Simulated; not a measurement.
Which input was changed? Model: Ellingham lines: oxide stability, oxygen pressures, gas ratios and reactions at interfaces. Computed by a small Python program. Command: `OMP_NUM_THREADS=1 python calculate.py 3006570 3006571 out.jsonl elling which`. One thread of a shared host (Intel(R) Xeon(R) Processor @ 2.30GHz), about 0.03 s of CPU time with the checks.

dG = dH - T dS with constant dH and dS, pure solids at unit activity unless said otherwise, pressures in bar. The gas reaction is 2 H2 + O2 -> 2 H2O. Melting, changes of phase, lower oxides and carbides, which would bend or add lines, are left out.

Inputs (values chosen for the exercise, modelled on NiO (oxide 1) and SiO2 (oxide 2)):
```
quantity                                       value       unit
dH of oxide 1                                 -472.6  kJ/mol O2
dS of oxide 1                                   -170  J/(mol K)
dH of oxide 2                                 -913.2  kJ/mol O2
dS of oxide 2                                   -170  J/(mol K)
dH of the gas reaction                          -492  kJ/mol O2
dS of the gas reaction                          -110  J/(mol K)
metal atoms per O2 in oxide 1, n                   2          -
activity of metal 1 in an alloy              0.00043          -
temperature T                                   1350          K
gas ratio supplied, reducing over oxidising   860000          -
```

Reactions per mole of O2: 2 Ni + O2 -> oxide 1; Si + O2 -> oxide 2. Gas buffer: H2/H2O.

Constants: R = 8.314462618 J/(mol K).

Method:
- dG = dH - T dS; metal and oxide coexist at log10 p(O2) = dG/(R T ln 10).
- Metal 2 + oxide 1 -> metal 1 + oxide 2 has dG_x = dG_2 - dG_1 per mole of O2 moved. With metal 1 dissolved at activity a the reaction gains n R T ln a; it is at equilibrium for log10 a* = -dG_x/(n R T ln 10). The lines cross at T_x = (dH_2 - dH_1)/(dS_2 - dS_1).
- log10 p(O2) of the gas = dG_gas/(R T ln 10) - 2 log10(ratio); an oxide is in equilibrium with the ratio log10 r* = (dG_gas - dG_oxide)/(2 R T ln 10).

Task: One of these inputs alone was changed, within the range given: dH of oxide 2 (-1826 to -456.6); dS of oxide 2 (-340 to -85); temperature T (675 to 1900); gas ratio supplied, reducing over oxidising (4.3e+05 to 1.72e+06). Which one, and to what value?

Results:
```
run     log10 a*  log10 p(O2) of the gas  log10 r* of oxide 1
before   8.52375               -25.15955            -1.942317
after   11.17191               -31.07373            -2.058917
```

Result:

Each candidate set to reproduce log10 a*, and what it then gives:
```
candidate                                         range searched  value needed  log10 p(O2) of the gas  log10 r* of oxide 1
dH of oxide 2 (kJ/mol O2)                        -1826 to -456.6         -1050                 -25.160              -1.9423
dS of oxide 2 (J/(mol K))                            -340 to -85  out of reach                       -                    -
temperature T (K)                                    675 to 1900          1030                 -31.074              -2.0589
gas ratio supplied, reducing over oxidising  4.3e+05 to 1.72e+06     no effect                       -                    -
```

Only temperature T fits every result: it went from 1350 to 1030 K. The next best candidate, dH of oxide 2, misses one result by 19 %.
